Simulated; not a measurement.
Virtual-crystal alloy A(1-x)B(x) in sp3s* tight binding, step by step. Values are carried at full precision from step to step, so a last printed digit may differ when a step is redone from the rounded ones.

Virtual crystal: a(x) = (1 - x) aA + x aB (Vegard); the six levels are averaged linearly; the seven couplings follow Harrison's rule, V(x) a(x)^2 = (1 - x) V_A aA^2 + x V_B aB^2. No spin-orbit coupling and no disorder. Gaps are measured from the top of the valence band at Gamma; the Delta value is the minimum on (kx,0,0) for kx from 0.5 to 1.

Values chosen for the exercise (A near a published set for GaAs, B for InAs; such sets place X and L only to about 0.5 eV; the results hold for these values, not for the real material):
- aA = 5.655 angstrom (lattice constant of A)
- aB = 6.063 angstrom (of B)
- pA = (-8.347, 1.039, -2.649, 3.657, 8.593, 6.76, -6.45, 1.948, 5.089, 4.467, 5.795, 4.855, 4.806) eV (order Esa, Epa, Esc, Epc, Exa, Exc, Vss, Vxx, Vxy, Vsapc, Vscpa, Vxapc, Vpaxc)
- pB = (-9.545, 0.911, -2.716, 3.718, 7.41, 6.736, -5.606, 1.845, 4.469, 3.023, 5.424, 3.367, 3.919) eV (the same for B)
- x = 0.47 (fraction of B)

## Parameters of the alloy

Form a(x) and the thirteen parameters.

a(x) = 5.8468 angstrom

parameters (eV): Esa -8.9101, Epa 0.9788, Esc -2.6805, Epc 3.6857, Exa 8.0370, Exc 6.7487, Vss -6.0313, Vxx 1.8983, Vxy 4.7818, Vsapc 3.7426, Vscpa 5.6145, Vxapc 4.1088, Vpaxc 4.3635

Against a plain linear average the 1/a^2 rule changes Vss by +22.1 meV and Vxy by -15.8 meV.

## Levels at Gamma

The parameters stand in the order Esa, Epa, Esc, Epc, Exa, Exc, Vss, Vxx, Vxy, Vsapc, Vscpa, Vxapc, Vpaxc. At k = 0 the s levels are the roots of [[Esa, Vss], [Vss, Esc]] and the p levels those of [[Epa, Vxx], [Vxx, Epc]]; the direct gap runs from the lower p root to the lower of the two upper roots.

s roots (eV): -12.5834  0.9928

p roots (eV): 0.0009  4.6636

direct gap = 0.9919 eV

The lowest empty level at Gamma is s-like.

## The Hamiltonian at L

sp3s* tight binding, nearest neighbours only: anion (a) at 0, cation (c) at a/4 (1,1,1), orbitals s, px, py, pz, s* on each; k in units of 2 pi/a. With phases e_j = exp(i (pi/2) k.n_j) for n = (1,1,1), (1,-1,-1), (-1,1,-1), (-1,-1,1): g0 = (e1+e2+e3+e4)/4, g1 = (e1+e2-e3-e4)/4, g2 = (e1-e2+e3-e4)/4, g3 = (e1-e2-e3+e4)/4. The diagonal holds the levels Esa, Epa, Exa (s*) and Esc, Epc, Exc. Anion-cation block: <sa|sc> = Vss g0; <sa|xc> = Vsapc g1; <xa|sc> = -Vscpa g1; <xa|xc> = Vxx g0; <xa|yc> = <ya|xc> = Vxy g3, <xa|zc> = <za|xc> = Vxy g2, <ya|zc> = <za|yc> = Vxy g1; <s*a|xc> = Vxapc g1; <xa|s*c> = -Vpaxc g1; y and z take g2 and g3 in place of g1; s-s* and s*-s* vanish.

k = (1/2,1/2,1/2); parameters in the order Esa, Epa, Esc, Epc, Exa, Exc, Vss, Vxx, Vxy, Vsapc, Vscpa, Vxapc, Vpaxc.

g0, g1, g2, g3: 0.3536-0.3536i  -0.3536+0.3536i  -0.3536+0.3536i  -0.3536+0.3536i

H (eV), lower triangle (Hermitian):
```
                  sa               xa               ya               za              s*a       sc
sa           -8.9101
xa                 0           0.9788
ya                 0                0           0.9788
za                 0                0                0           0.9788
s*a                0                0                0                0           8.0370
sc   -2.1324-2.1324i   1.9850+1.9850i   1.9850+1.9850i   1.9850+1.9850i                0  -2.6805
xc   -1.3232-1.3232i   0.6712+0.6712i  -1.6906-1.6906i  -1.6906-1.6906i  -1.4527-1.4527i        0
yc   -1.3232-1.3232i  -1.6906-1.6906i   0.6712+0.6712i  -1.6906-1.6906i  -1.4527-1.4527i        0
zc   -1.3232-1.3232i  -1.6906-1.6906i  -1.6906-1.6906i   0.6712+0.6712i  -1.4527-1.4527i        0
s*c                0   1.5427+1.5427i   1.5427+1.5427i   1.5427+1.5427i                0        0

         xc      yc      zc     s*c
xc   3.6857
yc        0  3.6857
zc        0       0  3.6857
s*c       0       0       0  6.7487
```

## Levels at L

Diagonalise H; four bands are filled. The top of the valence band is the lower p root at Gamma.

levels (eV): -10.8861  -6.6252  -1.2716  -1.2716  1.4962  3.9697  5.9361  5.9361  8.8352  11.0699

gap from the valence top to L = 1.4953 eV

## The three valleys

The same at Gamma, along Delta and at L.

gaps (eV): Gamma 0.9919, Delta 2.1081, L 1.4953

position of the Delta minimum = 1.000 2 pi/a

In this model the alloy is direct, with its lowest valley at Gamma and the next 503 meV above. The bowing from disorder and bond relaxation, left out here, lowers real gaps, by tenths of an eV in badly matched pairs.

## Checks

- Direct gap from the blocks against the full matrix: both 0.991918.

A small program: `OMP_NUM_THREADS=1 python calculate.py 1480559 1480560 out.jsonl`; about 0.1 s, one thread, shared Intel(R) Xeon(R) Processor @ 2.30GHz.
